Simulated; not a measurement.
From tunnelling current J_tun back to tunnelling mass m: leakage through a gate insulator: direct, Fowler-Nordheim, trap-assisted and Poole-Frenkel currents. Computed by a small Python program. Command: `OMP_NUM_THREADS=1 python calculate.py 3003810 3003811 out.jsonl oxideleak inv`. One thread of a shared host (Intel(R) Xeon(R) Processor @ 2.30GHz), about 0.02 s of CPU time with the checks.

Electrons enter from the cathode Fermi level at x = 0; the conduction band of the insulator lies phi_b - e F x above it, F = V/t. WKB exponents use a parabolic band with mass m.

Inputs (values chosen for the exercise, with an insulator like SiO2): thickness t = 2.9 nm; barrier phi_b = 3.24 eV; static constant eps_ox = 3.98; voltage across the insulator V = 1.6 V.

Constants: hbar^2/(2 m_0) = 3.80998212 eV angstrom^2; e = 1.602176634e-19 C; hbar = 1.054571817e-34 J s.

Method:
- For a level a distance phi(x) below the band, the WKB exponent is 2 int kappa dx with kappa = sqrt(m phi/(hbar^2/2m_0)); for a linear barrier from phi_1 down to phi_2 = max(phi_1 - e F d, 0) it is G = (4/3) sqrt(m/(hbar^2/2m_0)) (phi_1^(3/2) - phi_2^(3/2))/(e F).
- J_tun = e^3 F^2/(16 pi^2 hbar m phi_b) x exp(-G) / [1 - sqrt(phi_2/phi_b)]^2 with the free-electron mass in the cathode (m in m_0), phi_2 = max(phi_b - e V, 0): direct tunnelling for e V < phi_b, Fowler-Nordheim above. Image forces, back-flow and the limit on supply are left out, so J_tun is overstated below about 0.5 V.
- Equivalent oxide thickness = 3.9 t/eps_ox.

Problem. A run gave the result below. Find the tunnelling mass m, known to lie between 0.28 and 0.72 m_0.

tunnelling current J_tun = 4.278129e-05 A/cm^2

Solution.

Each step takes the trial c = (a f_b - b f_a)/(f_b - f_a), f being the result less the target and a, b, c the logarithms of the listed values; c replaces end b, the old b replaces a if the sign of f changed, and otherwise f_a is halved.

Scan of the range:
```
tunnelling mass m (m_0)  tunnelling current J_tun (A/cm^2)
0.280                                          1.49782e-02
0.328                                          1.70855e-03
0.384                                          1.66646e-04
0.449                                          1.38874e-05
0.526                                          9.25922e-07
0.615                                          5.19510e-08
0.720                                          2.27370e-09
```

False position (Illinois rule, in the logarithm of the input) inside the bracket:
```
step     end a     end b     trial  tunnelling current J_tun (A/cm^2)
1     0.384000  0.449000  0.435914                        2.25349e-05
2     0.384000  0.435914  0.422506                        3.73037e-05
3     0.384000  0.422506  0.416481                        4.69161e-05
4     0.422506  0.416481  0.419062                        4.25181e-05
5     0.416481  0.419062  0.418907                        4.27696e-05
6     0.416481  0.418907  0.418894                        4.27919e-05
7     0.418907  0.418894  0.418900                        4.27813e-05
8     0.418894  0.418900  0.418900                        4.27813e-05
```

Tunnelling current J_tun falls at every point of a 13-point scan of the range (every second point is shown), so one value fits; it is bracketed by 0.384 and 0.449. Answer: tunnelling mass m = 0.4189 m_0.
